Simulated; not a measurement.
Inside a calculation. Model: crystal pulling from the melt: segregation, interface stability, heat balance and point-defect regime. Computed by a small Python program that keeps every step. Command: `OMP_NUM_THREADS=1 python calculate.py 3005997 3005998 out.jsonl pull walk`. One thread of a shared host (Intel(R) Xeon(R) Processor @ 2.30GHz), about 0.01 s of CPU time with the checks. Intermediate numbers are printed to about 6 digits and carried at full precision; extremes and crossings named in words are read from the listed rows.

A dilute solute; steady pulling with a flat interface unless it is found unstable.

Inputs (values chosen for the exercise, modelled on antimony in silicon):
```
quantity                         value          unit
equilibrium coefficient k0       0.024             -
initial melt concentration C0  3.2e+18        1/cm^3
diffusivity in the melt D      0.00013        cm^2/s
kinematic viscosity nu          0.0028        cm^2/s
crystal rotation                    30           rpm
pull rate V                        0.9        mm/min
gradient in the melt G_L            14          K/cm
solid conductivity k_S            23.2       W/(m K)
melt conductivity k_L             64.7       W/(m K)
latent heat per volume L          4140        J/cm^3
melting point T_m                 1685             K
interface energy gamma            0.37         J/m^2
frozen fraction g                 0.54             -
critical ratio xi_c               0.14  mm^2/(min K)
```

Loss from the melt surface: none.

Constants: k_B = 1.380649e-23 J/K.

## Boundary layer and effective coefficient

delta = 1.61 D^(1/3) nu^(1/6) omega^(-1/2), omega = 2 pi rpm/60; k_eff = k0/[k0 + (1 - k0) exp(-V delta/D)] (Burton, Prim and Slichter); the melt at the interface is enriched by k_eff/k0.

boundary layer delta = 172.753 micrometre

V delta/D = 0.199330

k_eff = 0.0291398

enrichment at the interface = 1.21416

k_eff has moved 0.5 % of the way from k0 to 1. A 10 % ripple of V gives striations of 1.94 % in C_s, since d ln k_eff/d ln V = (1 - k_eff) V delta/D.

## Concentration at the frozen fraction g

Axial profile: C_s = k_eff C0 (1 - g)^(k_eff - 1); bulk melt C_L = C_s/k_eff. Usable fraction: the g at which C_s has changed by 30 % from its first value (0.99 at most).

C_s = 1.98176e+17 1/cm^3

C_L = 6.80088e+18 1/cm^3

usable fraction = 0.236803

C_s rises along the crystal.

## Heat balance and the ratio V/G

k_S G_S = k_L G_L + L V; the largest rate for this G_S, with G_L = 0, is k_S G_S/L. Voronkov: the crystal grows vacancy-rich if V/G_S > xi_c and interstitial-rich if below; at fixed G_L the neutral rate solves V = xi_c G_S(V).

gradient in the solid G_S = 65.8103 K/cm

largest rate = 2.21275 mm/min

V/G_S = 0.136757 mm^2/(min K)

neutral pull rate = 0.936573 mm/min

V/G_S is 0.98 xi_c: near the neutral point, where both annihilate. Latent heat makes up 41 % of the flux.

## Constitutional supercooling

Liquidus slope per concentration (van 't Hoff): |m| = k_B T_m^2 (1 - k0)/L. Solute gradient at the interface: G_C = (V/D) C_s (1 - k0)/k0. Constitutional supercooling sets in when |m| G_C > G_L. Critical C_s from the equality.

|m| = 9.24129e-21 K cm^3

|m| G_C = 0.859350 K/cm

critical C_s = 3.22856e+18 1/cm^3

ratio |m| G_C/G_L = 0.0613822

The interface is stable by this test, with a margin of 16.

## Morphological stability

Liquidus slope per concentration (van 't Hoff): |m| = k_B T_m^2 (1 - k0)/L. Solute gradient at the interface: G_C = (V/D) C_s (1 - k0)/k0. Constitutional supercooling sets in when |m| G_C > G_L. Mullins-Sekerka for a thick solute layer: a ripple of wave number w grows if S(w) = -Gam w^2 - G* + |m| G_C (w* - V/D)/(w* - (1 - k0) V/D) > 0, Gam = gamma T_m/L, G* = (k_S G_S + k_L G_L)/(k_S + k_L), w* = V/(2D) + sqrt((V/(2D))^2 + w^2). The critical C_s is that at which the maximum of S over w is zero.

critical C_s, Mullins-Sekerka = 6.42649e+18 1/cm^3

wavelength at onset = 938.070 micrometre

ratio to the constitutional value = 1.99051

The full theory allows 1.99 times more solute: the weighted gradient G* replaces G_L, and capillarity and lateral diffusion help. At g the interface is stable. Caution: the onset wavelength exceeds the stirred boundary layer, so flow cuts off the solute field assumed in this theory.

## Along the crystal

Axial profile: C_s = k_eff C0 (1 - g)^(k_eff - 1); bulk melt C_L = C_s/k_eff.

Axial profile:
```
g     C_s (1/cm^3)  C_s/C_s(0)  the same for k0, no loss  C_s over constitutional limit  C_s over Mullins-Sekerka limit
0.00   9.32473e+16      1.0000                    1.0000                       0.028882                        0.014510
0.20   1.15804e+17      1.2419                    1.2433                       0.035868                        0.018020
0.40   1.53116e+17      1.6420                    1.6464                       0.047425                        0.023826
0.60   2.26976e+17      2.4341                    2.4456                       0.070303                        0.035319
0.75   3.58222e+17      3.8416                    3.8691                       0.110954                        0.055741
0.85   5.88215e+17      6.3081                    6.3699                       0.182191                        0.091530
0.92   1.08289e+18     11.6131                   11.7648                       0.335408                        0.168503
0.97   2.80633e+18     30.0956                   30.6429                       0.869220                        0.436681
```

C_s changes by a factor 30.1 up to g = 0.97, against 30.6 for k0 without loss. Neither limit is reached.

Checks made by the program: the striation formula against a difference (relative difference below 1e-10).
